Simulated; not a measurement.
Monte Carlo simulation of one carrier in a uniform electric field: one step, computed by a small program. Command: `OMP_NUM_THREADS=1 python calculate.py 3013335 3013336 out.jsonl mcfl walk`. One thread of a shared host (Intel(R) Xeon(R) Processor @ 2.30GHz), about 2 s of CPU time with the checks.

The force e F acts along +z. Flights end at the constant total rate Gamma; the part of Gamma that the real rates do not fill is self-scattering, which leaves k unchanged. One valley, no impurities and no intervalley scattering.

Question. Flight 1. Kane band: hbar^2 k^2/(2 m) = E (1 + alpha E), speed v = hbar k/(m (1 + 2 alpha E)), states per spin, volume and energy g(E) = m k (1 + 2 alpha E)/(2 pi^2 hbar^2); overlap factors are set to 1. Masses are multiplied by m_0 and all formulas are in SI units. Flight: t = -ln(r1)/Gamma; k_z grows by e F t/hbar; E follows from the band; dz = (E_end - E_start)/(e F). Use row 1 of the random numbers.

Inputs (values chosen for the exercise, modelled on ZnSe):

| quantity | value | unit |
|---|---|---|
| effective mass m | 0.166 | m_0 |
| non-parabolicity alpha | 0.28 | 1/eV |
| lattice temperature T | 200 | K |
| electric field F | 0.63 | kV/cm |

Crystal: polar. Band: Kane.

starting wave vector (1/nm): 0.15  -0.16  0.0043

Random numbers (0.02 to 0.98, from up to 60 sets tried for early real events), one row a flight:
```
       r1      r2      r3      r4
1  0.1299  0.1029  0.6149  0.1738
2  0.6440  0.2885  0.8490  0.1139
3  0.2631  0.4061  0.2674  0.9796
4  0.8354  0.2337  0.7234  0.4066
5  0.0310  0.2909  0.4225  0.3946
6  0.1570  0.1831  0.1673  0.6227
7  0.7408  0.2327  0.5159  0.9182
```

Gamma = 45.02055 1e12/s

Constants: e = 1.602176634e-19 C; hbar = 1.054571817e-34 J s; m_0 = 9.1093837015e-31 kg.

Give: flight time t; k at the end of the flight; energy at the end; displacement dz.

Answer.

flight time t = 45.33 fs

k at the end of the flight (1/nm): 0.1500  -0.1600  0.0086

energy at the end = 11.02 meV

displacement dz = 0.2033 nm
